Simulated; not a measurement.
A single thermoelectric leg as a cooler, constant properties: one step of the calculation.

One leg between Th and Tc = Th - dT, with R = (l/sg + 2 rc)/A and K = ka A/l. Half of the Joule heat, contacts included, reaches each end.

Problem. The two working points. Z = S^2/(R K); the lowest cold side is Tc,min = (sqrt(1 + 2 Z Th) - 1)/Z, so dT,max = Z Tc,min^2/2. Qc = S Tc I - I^2 R/2 - K dT, power W = S dT I + I^2 R, COP = Qc/W. Qc is largest at I_q = S Tc/R, and COP at I_c = S dT/(R (Mz - 1)), Mz = sqrt(1 + Z (Th + Tc)/2), where COP = (Tc/dT)(Mz - Th/Tc)/(Mz + 1).

Inputs (values chosen for the exercise):
- S = 142 uV/K (size of the Seebeck coefficient)
- sg = 660 S/cm (electrical conductivity)
- ka = 2.81 W/(m K) (thermal conductivity)
- l = 1.8 mm (leg length)
- A = 1.2 mm^2 (leg area)
- Th = 310 K (hot-side temperature)
- rc = 3.3e-7 ohm cm^2 (resistivity of each of the two contacts)
- dT = 11 K (temperature difference)

Find: I_q; Qc at I_q; COP at I_q; I_c; Qc at I_c; COP at I_c.

Solution.

I_q = 1.864 A
Qc at I_q = 18.96 mW
COP at I_q = 0.2311
I_c = 0.9863 A
Qc at I_c = 10.19 mW
COP at I_c = 0.4298

The best COP is 1.58 % of the Carnot value Tc/dT, and it costs 46.3 % of the largest cooling power.

A small program, about 0.01 s, one thread, Intel Xeon 2.30GHz (shared host): `OMP_NUM_THREADS=1 python calculate.py 2800018 2800019 out.jsonl`

Time and hardware: the run behind this took under 0.01 s of wall time on one thread of Intel Xeon at 2.3 GHz. The machine was shared with other jobs, which can slow a run.
